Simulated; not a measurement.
Inputs raised by 2 %, one at a time: low-temperature mobility of a two-dimensional electron gas with static screening. Computed by a small Python program. Command: `OMP_NUM_THREADS=1 python calculate.py 3022731 3022732 out.jsonl twodeg sens`. One thread of a shared host (Intel(R) Xeon(R) Processor @ 2.30GHz), about 0.07 s of CPU time with the checks.

One subband is filled, the gas is degenerate and scatters at the Fermi circle; one permittivity serves on both sides of the interface. All formulas are in SI units, masses times m_0. Piezoelectric and polar phonons are left out, and n_s is taken as set by a gate, independent of N_i.

Inputs (values chosen for the exercise, modelled on a GaAs heterojunction): in-plane mass m = 0.0672 m_0; mass across the layer m_z = 0.069 m_0; permittivity eps = 12.9; valley degeneracy g_v = 1; sheet density n_s = 1.1e+13 1/cm^2; depletion charge N_d = 4.8e+10 1/cm^2; roughness height Delta = 0.26 nm; correlation length Lambda = 5.8 nm; remote charge density N_i = 6.7e+10 1/cm^2; distance d of the charges from the interface = 17 nm; density rho = 5320 kg/m^3; sound velocity v_l = 5270 m/s; deformation potential D_A = 10 eV; temperature T = 4.2 K.

Wave function: ideal sheet. Roughness spectrum: Gaussian.

Constants: m_0 = 9.1093837015e-31 kg; e = 1.602176634e-19 C; eps_0 = 8.8541878128e-12 F/m; hbar = 1.054571817e-34 J s; k_B = 1.380649e-23 J/K.

Method:
- k_F = sqrt(2 pi n_s/g_v); E_F = hbar^2 k_F^2/(2 m); q_TF = g_v m e^2/(2 pi eps eps_0 hbar^2); Fang-Howard parameter b = [12 m_z e^2 (N_d + 11 n_s/32)/(eps eps_0 hbar^2)]^(1/3), mean depth 3/b; effective field F = e (N_d + n_s/2)/(eps eps_0).
- Form factors of a sheet of zero thickness: G(q) = 1, P(q) = exp(-q d). Dielectric function eps(q) = 1 + q_TF G(q)/q, with q = 2 k_F sin(theta/2).
- Roughness: <|U|^2> = (e F)^2 S(q), S = pi Delta^2 Lambda^2 exp(-q^2 Lambda^2/4).
- 1/tau_t = (m/(pi hbar^3)) int_0^pi (1 - cos theta) <|U|^2>/eps(q)^2 dtheta; the quantum rate 1/tau_q drops the factor (1 - cos theta); 200 Gauss-Legendre points in s with theta = pi s^2, s from 0 to 1; mu = e tau_t/m.
- Remote charges: <|U|^2> = N_i [e^2 P(q)/(2 eps eps_0 q)]^2.
- Unscreened deformation potential in equipartition: 1/tau = m D_A^2 k_B T I/(rho v_l^2 hbar^3), I = int |psi|^4 dz = 3 b/16 for the Fang-Howard function (used for both wave-function options); mu = e tau/m. Bloch-Grueneisen temperature T_BG = 2 hbar v_l k_F/k_B.
- At the Fermi circle the rates add, so 1/mu is the sum; sheet resistance 1/(n_s e mu); mean free path hbar k_F mu/e; the quantum time adds the rates 1/tau_q, with the isotropic acoustic rate e/(m mu).

Runs; columns: (1) input moved; (2) from; (3) to; (4) mobility mu (cm^2/(V s)); (5) roughness mobility (cm^2/(V s)); (6) remote-charge mobility (cm^2/(V s)); (7) Dingle ratio tau_t/tau_q:
```
(1)                                     (2)        (3)         (4)         (5)         (6)     (7)
base run                                  -          -  1.9404e+05  2.0680e+05  3.1444e+08  12.234
in-plane mass m (m_0)                0.0672   0.068544  1.8882e+05  2.0139e+05  3.1130e+08  12.161
permittivity eps                       12.9     13.158  1.9904e+05  2.1239e+05  3.1764e+08  12.284
sheet density n_s (1/cm^2)          1.1e+13  1.122e+13  1.9240e+05  2.0502e+05  3.2392e+08  12.456
depletion charge N_d (1/cm^2)       4.8e+10  4.896e+10  1.9398e+05  2.0673e+05  3.1444e+08  12.234
remote charge density N_i (1/cm^2)  6.7e+10  6.834e+10  1.9404e+05  2.0680e+05  3.0827e+08  12.249
deformation potential D_A (eV)           10       10.2  1.9356e+05  2.0680e+05  3.1444e+08  12.206
mass across the layer m_z (m_0)       0.069    0.07038  1.9396e+05  2.0680e+05  3.1444e+08  12.229
```

Exponents ln(y'/y) / ln(x'/x):
```
input                      mobility mu  roughness mobility  remote-charge mobility  Dingle ratio tau_t/tau_q
in-plane mass m                 -1.379              -1.339                  -0.506                    -0.300
permittivity eps                 1.283               1.346                   0.512                     0.207
sheet density n_s               -0.429              -0.437                   1.501                     0.908
depletion charge N_d            -0.017              -0.017                   0.000                     0.000
remote charge density N_i       -0.001               0.000                  -1.000                     0.061
deformation potential D_A       -0.124               0.000                   0.000                    -0.114
mass across the layer m_z       -0.020               0.000                   0.000                    -0.019
```

Which inputs matter most for each result?

Among the inputs moved here: mobility mu answers most in size to in-plane mass m (exponent -1.379), next to permittivity eps (+1.283). Roughness mobility answers most in size to permittivity eps (exponent +1.346), and about equally to in-plane mass m (-1.339); its exponent is below 0.0005 for remote charge density N_i, deformation potential D_A, mass across the layer m_z. Remote-charge mobility answers most in size to sheet density n_s (exponent +1.501), next to remote charge density N_i (-1.000); its exponent is below 0.0005 for depletion charge N_d, deformation potential D_A, mass across the layer m_z. Its exponent +1.501 in sheet density n_s: the k_F^3 law of remote charges. Its exponent -1.000 in remote charge density N_i: each charge scatters on its own. Dingle ratio tau_t/tau_q answers most in size to sheet density n_s (exponent +0.908), next to in-plane mass m (-0.300); its exponent is below 0.0005 for depletion charge N_d.

Caution (all rows): E_F exceeds 100 meV in a band of small mass, where non-parabolicity and upper valleys, left out here, matter. Caution (all rows): E_F exceeds 1.1 (hbar^2 e^2 F^2/2 m_z)^(1/3), of the order of the first subband spacing (1.75 times that in a triangular well, less with self-consistent band bending), so a second subband may fill. Caution (all rows): T is below the Bloch-Grueneisen temperature T_BG, so equipartition fails: the acoustic mobility is only a lower bound and the acoustic share of 1/mu is overstated.

Extremes, crossings and ranges named in words are read from the listed rows.
